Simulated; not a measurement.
From duration tau back to surface recombination length L_s: transient enhanced diffusion after implantation: plus-n interstitials, dissolving clusters and loss to the surface. Computed by a small Python program. Command: `OMP_NUM_THREADS=1 python calculate.py 3009161 3009162 out.jsonl ted inv`. One thread of a shared host (Intel(R) Xeon(R) Processor @ 2.30GHz), about 0.01 s of CPU time with the checks.

The implant leaves n Q interstitials in clusters at depth R_p. While clusters last they hold the free interstitials at a supersaturation S = C_I/C_I*; interstitials drain to the surface, and the part f_I of the dopant diffusion that uses interstitials speeds up in proportion to S.

Inputs (values chosen for the exercise, modelled on phosphorus in silicon): dopant prefactor D0 = 4.63 cm^2/s; dopant activation energy E = 3.67 eV; interstitial share f_I of the diffusion = 1; prefactor of D_I C_I* = 1.5e+26 1/(cm s); activation energy of D_I C_I* = 4.96 eV; prefactor S0 of the supersaturation = 0.0001; energy E_S of the supersaturation = 1.56 eV; implant dose Q = 1.6e+13 1/cm^2; interstitials kept per ion n = 1; depth of the damage R_p = 16 nm; anneal (peak) temperature T = 1075 C.

Anneal: isothermal.

Constants: k_B = 8.617333262e-05 eV/K.

Method:
- D* = D0 exp(-E/(k_B T)); D_I C_I* = P0 exp(-E_I/(k_B T)); S = 1 + S0 exp(E_S/(k_B T)); flux to the surface J = D_I C_I* (S - 1)/(R_p + L_s); D/D* = f_I S + (1 - f_I)/S, taking vacancies as depleted to 1/S. 1 nm = 1e-7 cm.
- Temperatures in kelvin are T(C) + 273.15.
- The clusters last tau = n Q/J. If they dissolve fully at this T, the extra budget is (D/D* - 1) D* tau.

Task: A run gave the result below. Find the surface recombination length L_s, known to lie between 1.5 and 2.6 nm.

duration tau = 0.009767018 s

Result:

Each step takes the trial c = (a f_b - b f_a)/(f_b - f_a), f being the result less the target and a, b, c the logarithms of the listed values; c replaces end b, the old b replaces a if the sign of f changed, and otherwise f_a is halved.

Scan of the range:
```
surface recombination length L_s (nm)  duration tau (s)
1.50                                          0.0095777
1.64                                          0.0096543
1.80                                          0.0097418
1.97                                          0.0098349
2.16                                          0.0099389
2.37                                          0.0100538
2.60                                          0.0101797
```

False position (Illinois rule, in the logarithm of the input) inside the bracket:
```
step    end a    end b    trial  duration tau (s)
1     1.80000  1.97000  1.84450        0.00976620
2     1.97000  1.84450  1.84595        0.00976699
3     1.97000  1.84595  1.84605        0.00976704
4     1.84595  1.84605  1.84600        0.00976702
```

Duration tau rises at every point of a 13-point scan of the range (every second point is shown), so one value fits; it is bracketed by 1.80 and 1.97. The scan shows a straight line, so linear interpolation between any two rows gives the answer at once. Answer: surface recombination length L_s = 1.846 nm.
